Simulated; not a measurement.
Sublimation growth of silicon carbide: vapour species, transport through an inert gas, growth rate and heat balance. Changing the boule length. Computed by a small Python program. Command: `OMP_NUM_THREADS=1 python calculate.py 3120430 3120431 out.jsonl pvt sweep`. One thread of a shared host (Intel(R) Xeon(R) Processor @ 2.30GHz), about 0.01 s of CPU time with the checks.

One-dimensional transport from source to seed; both surfaces are in equilibrium with SiC and carbon. Silicon is in excess in the vapour, so the carbon flux sets the growth. Molar volume of SiC 12.47 cm^3/mol; masses 28.09, 68.18 and 52.11 g/mol for Si, Si2C and SiC2.

Inputs (values chosen for the exercise, of the order of those over SiC in contact with graphite):

| quantity | value | unit |
|---|---|---|
| A(Si) | 12.8 | - |
| B(Si) | 27540 | K |
| A(Si2C) | 14.89 | - |
| B(Si2C) | 34200 | K |
| A(SiC2) | 15.11 | - |
| B(SiC2) | 34100 | K |
| seed temperature T | 2360 | K |
| source less seed temperature | 26 | K |
| gap L | 6 | cm |
| inert gas pressure p | 2400 | Pa |
| diffusivity at 273 K and 1e5 Pa | 0.14 | cm^2/s |
| temperature exponent of D | 1.68 | - |
| sticking coefficient alpha | 1 | - |
| thermal conductivity of the crystal | 0.25 | W/(cm K) |
| heat released per mole of SiC | 556 | kJ/mol |

Constants: k_B = 1.380649e-23 J/K; u = 1.6605390666e-27 kg; N_A = 6.02214076e+23 1/mol.

Method:
- log10(p_i/Pa) = A_i - B_i/T.
- D = D0 (T_m/273)^n (1e5/p) at the mean temperature T_m. Flux of species i: J_i = (p_source - p_seed)/(R_d + R_i), R_d = k_B T_m L/D, R_i = 2 sqrt(2 pi m_i k_B T_m)/alpha for the two surfaces. Growth rate = (J_Si2C + 2 J_SiC2) V_m/N_A.
- Excess silicon = (J_Si + 2 J_Si2C + J_SiC2)/(J_Si2C + 2 J_SiC2) - 1.
- The heat of growth q = rate x heat/V_m must flow back through the boule and raises its face by q h/k. With the back of the boule held at T, the face sits at T + x where x = q(T + x, dT - x) h/k; other heat flows are left out.

One run for each value:

| boule length (cm) | rate with self-heating (mm/h) | rise of the face x (K) | loss of rate (%) |
|---|---|---|---|
| 0.10 | 0.0042537 | 0.00211 | 0.00677 |
| 0.19 | 0.0042535 | 0.00400 | 0.01286 |
| 0.35 | 0.0042530 | 0.00737 | 0.02368 |
| 0.65 | 0.0042521 | 0.01369 | 0.04398 |
| 1.20 | 0.0042505 | 0.02527 | 0.08117 |
| 2.30 | 0.0042474 | 0.04840 | 0.15548 |
| 4.30 | 0.0042416 | 0.09036 | 0.29036 |
| 8.00 | 0.0042311 | 0.16769 | 0.53915 |

What does the table show?

Over the rows, rate with self-heating (mm/h) falls from 0.004254 to 0.004231; rise of the face x (K) rises from 0.00211 to 0.168 (exponent d ln y / d ln x about 1.00 throughout); loss of rate (%) rises from 0.00677 to 0.539 (exponent d ln y / d ln x about 1.00 throughout).
